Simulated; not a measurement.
# p-channel MOS with a buried SiGe layer: buried and surface channels, step by step

Computed by a small program: `OMP_NUM_THREADS=1 python calculate.py 2042120 2042121 out.jsonl`, one thread of a shared Intel Xeon 2.30GHz, about 0.02 s for the whole run. Printed values are rounded.

Gate, insulator, undoped silicon cap (tc), undoped SiGe layer (tw), n-type body with full ionisation. One permittivity for all semiconductor layers. u is the upward band bending at the top of the SiGe layer, where the buried holes p2 sit as a sheet; the surface holes p1 sit at the insulator. Each sheet is one two-dimensional band: p = D Vt ln(1 + exp(eta)), D = m m0 q/(pi hbar^2). E0 = Eg - Vt ln(Nc/Nd) is the height of the Fermi level above the valence edge in the neutral body. Cox = eps0 eox/tox.

Parameters, values chosen for the exercise; band and dielectric values close to those of silicon:
- T = 300 K (temperature)
- Eg = 1.13 eV (band gap)
- eps_r = 11.7 (relative permittivity)
- Nc = 2.83e19 cm^-3 (conduction-band density of states at T)
- eox = 3.9 (relative permittivity of the gate insulator (close to silicon dioxide))
- tox = 1.1 nm (insulator thickness)
- Nd = 7.9e17 cm^-3 (donor density of the body below the channel)
- Vfb = 0.84 V (flat-band voltage)
- x = 0.22 (germanium fraction of the buried layer)
- kv = 0.76 eV (valence-band offset per unit of x)
- tc = 2 nm (silicon cap thickness)
- tw = 7.7 nm (thickness of the SiGe layer)
- m1 = 0.53 m0 (density-of-states mass of holes at the surface)
- m2 = 0.36 m0 (density-of-states mass of holes in the SiGe)
- u1 = 86 cm^2/(V s) (hole mobility at the surface)
- u2 = 280 cm^2/(V s) (hole mobility in the SiGe)
- Eq = 0.03 eV (quantisation energy, taken equal in both channels)
- Vg = -0.41 V (gate voltage)

Constants: q = 1.602176634e-19 C, kB = 1.380649e-23 J/K, hbar = 1.054571817e-34 J s, m0 = 9.1093837015e-31 kg, Vt = kB T/q, eps0 = 8.8541878128e-14 F/cm where lengths are in cm. Results are converted to the units shown.

Range of the model: Fixed quantisation energies and sheet charges are rough: real levels rise with the field, and thin caps let the two channels merge.

## Starting value

u = 0.91 V.

u at the start = 0.91 V

## Iteration 1: new u

Depletion below the SiGe: u - Vt = q Nd W^2/(2 eps0 eps_r) + q Nd W tw/(eps0 eps_r); N_dep = Nd W; eta2 = (u + kv x - Eq - E0)/Vt; us = u + q (N_dep + p2) tc/(eps0 eps_r); eta1 = (us - Eq - E0)/Vt; Vg = Vfb - us - q (N_dep + p1 + p2)/Cox. Newton step u(new) = u - (Vg(u) - Vg)/s, s = dVg/du by central differences over 1e-6 V.

W = 31.1145 nm
N_dep = 2.45805e12 cm^-2
p2 = 3.49334e12 cm^-2
us = 1.09409 V
p1 = 7.63825e12 cm^-2
Vg(u) = -0.947669 V
s = -40.1547
u after iteration 1 = 0.896610 V

## Iteration 2: new u

As before.

W = 30.8312 nm
N_dep = 2.43566e12 cm^-2
p2 = 2.42814e12 cm^-2
us = 1.04706 V
p1 = 2.14135e12 cm^-2
Vg(u) = -0.564582 V
s = -18.1935
u after iteration 2 = 0.888114 V

## Iteration 3: new u

As before.

W = 30.6503 nm
N_dep = 2.42137e12 cm^-2
p2 = 1.88622e12 cm^-2
us = 1.02136 V
p1 = 8.88297e11 cm^-2
Vg(u) = -0.446540 V
s = -10.4905
u after iteration 3 = 0.884630 V

## Course of the iteration

Stop when the step is below 1e-10 V, or after 40 iterations.

Course of the iteration:
```
iteration  u before the step (V)   step (V)
1                           0.91    -0.0134
2                       0.896610   -8.50e-3
3                       0.888114   -3.48e-3
4                       0.884630   -3.91e-4
5                       0.884240   -4.02e-6
6                       0.884236  -4.16e-10
7                       0.884236          0
```

Converged in 7 iterations.

## Hole sheets and mean mobility

converged u = 0.884236 V

Depletion below the SiGe: u - Vt = q Nd W^2/(2 eps0 eps_r) + q Nd W tw/(eps0 eps_r); N_dep = Nd W; eta2 = (u + kv x - Eq - E0)/Vt; us = u + q (N_dep + p2) tc/(eps0 eps_r); eta1 = (us - Eq - E0)/Vt; Vg = Vfb - us - q (N_dep + p1 + p2)/Cox. Share p2/(p1 + p2); mean mobility (u1 p1 + u2 p2)/(p1 + p2); field in the cap q (N_dep + p2)/(eps0 eps_r).

p2 = 1.67227e12 cm^-2
p1 = 6.02449e11 cm^-2
share in the SiGe = 73.5155 %
mean mobility = 228.620 cm^2/(V s)
field in the cap = 0.632107 MV/cm
drop across the cap = 0.126421 V

The drop across the cap is 0.756 of the offset kv x = 0.167 eV, so the surface is the shallower well for holes.
